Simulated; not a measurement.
# p-channel MOS with a buried SiGe layer: buried and surface channels, step by step

Numbers from a small program (`OMP_NUM_THREADS=1 python calculate.py 2042183 2042184 out.jsonl`; about 0.02 s on one thread of a shared Intel Xeon 2.30GHz). Printed values are rounded.

Gate, insulator, undoped silicon cap (tc), undoped SiGe layer (tw), n-type body with full ionisation. One permittivity for all semiconductor layers. u is the upward band bending at the top of the SiGe layer, where the buried holes p2 sit as a sheet; the surface holes p1 sit at the insulator. Each sheet is one two-dimensional band: p = D Vt ln(1 + exp(eta)), D = m m0 q/(pi hbar^2). E0 = Eg - Vt ln(Nc/Nd) is the height of the Fermi level above the valence edge in the neutral body. Cox = eps0 eox/tox.

Inputs (values chosen for the exercise); band and dielectric values close to those of silicon: temperature T = 300 K; band gap Eg = 1.14 eV; relative permittivity eps_r = 11.8; conduction-band density of states at T Nc = 2.75e19 cm^-3; relative permittivity of the gate insulator (close to silicon dioxide) eox = 3.9; insulator thickness tox = 1.7 nm; donor density of the body below the channel Nd = 4.8e17 cm^-3; flat-band voltage Vfb = 0.71 V; germanium fraction of the buried layer x = 0.42; valence-band offset per unit of x kv = 0.75 eV; silicon cap thickness tc = 2.4 nm; thickness of the SiGe layer tw = 6.2 nm; density-of-states mass of holes at the surface m1 = 0.52 m0; density-of-states mass of holes in the SiGe m2 = 0.33 m0; hole mobility at the surface u1 = 77 cm^2/(V s); hole mobility in the SiGe u2 = 160 cm^2/(V s); quantisation energy, taken equal in both channels Eq = 0.06 eV; gate voltage Vg = -0.84 V.

Constants: q = 1.602176634e-19 C, kB = 1.380649e-23 J/K, hbar = 1.054571817e-34 J s, m0 = 9.1093837015e-31 kg, Vt = kB T/q, eps0 = 8.8541878128e-14 F/cm where lengths are in cm. Results are converted to the units shown.

Range of the model: Fixed quantisation energies and sheet charges are rough: real levels rise with the field, and thin caps let the two channels merge.

## Starting value

u = 0.78 V.

u at the start = 0.78 V

## Iteration 1: new u

Depletion below the SiGe: u - Vt = q Nd W^2/(2 eps0 eps_r) + q Nd W tw/(eps0 eps_r); N_dep = Nd W; eta2 = (u + kv x - Eq - E0)/Vt; us = u + q (N_dep + p2) tc/(eps0 eps_r); eta1 = (us - Eq - E0)/Vt; Vg = Vfb - us - q (N_dep + p1 + p2)/Cox. Newton step u(new) = u - (Vg(u) - Vg)/s, s = dVg/du by central differences over 1e-6 V.

W = 39.4897 nm
N_dep = 1.89551e12 cm^-2
p2 = 2.44635e12 cm^-2
us = 0.939796 V
p1 = 1.36686e10 cm^-2
Vg(u) = -0.573343 V
s = -9.23369
u after iteration 1 = 0.808879 V

## Iteration 2: new u

As before.

W = 40.3405 nm
N_dep = 1.93634e12 cm^-2
p2 = 4.95386e12 cm^-2
us = 1.06246 V
p1 = 1.38745e12 cm^-2
Vg(u) = -1.00537 V
s = -31.3713
u after iteration 2 = 0.803607 V

## Course of the iteration

Stop when the step is below 1e-10 V, or after 40 iterations.

Course of the iteration:
```
iteration  u before the step (V)   step (V)
1                           0.78     0.0289
2                       0.808879   -5.27e-3
3                       0.803607   -1.64e-3
4                       0.801969   -9.89e-5
5                       0.801870   -3.07e-7
6                       0.801870  -2.93e-12
```

Converged in 6 iterations.

## Hole sheets and mean mobility

converged u = 0.801870 V

Depletion below the SiGe: u - Vt = q Nd W^2/(2 eps0 eps_r) + q Nd W tw/(eps0 eps_r); N_dep = Nd W; eta2 = (u + kv x - Eq - E0)/Vt; us = u + q (N_dep + p2) tc/(eps0 eps_r); eta1 = (us - Eq - E0)/Vt; Vg = Vfb - us - q (N_dep + p1 + p2)/Cox. Share p2/(p1 + p2); mean mobility (u1 p1 + u2 p2)/(p1 + p2); field in the cap q (N_dep + p2)/(eps0 eps_r).

p2 = 4.25388e12 cm^-2
p1 = 4.20718e11 cm^-2
share in the SiGe = 90.9999 %
mean mobility = 152.530 cm^2/(V s)
field in the cap = 0.947753 MV/cm
drop across the cap = 0.227461 V

The drop across the cap is 0.722 of the offset kv x = 0.315 eV, so the surface is the shallower well for holes.
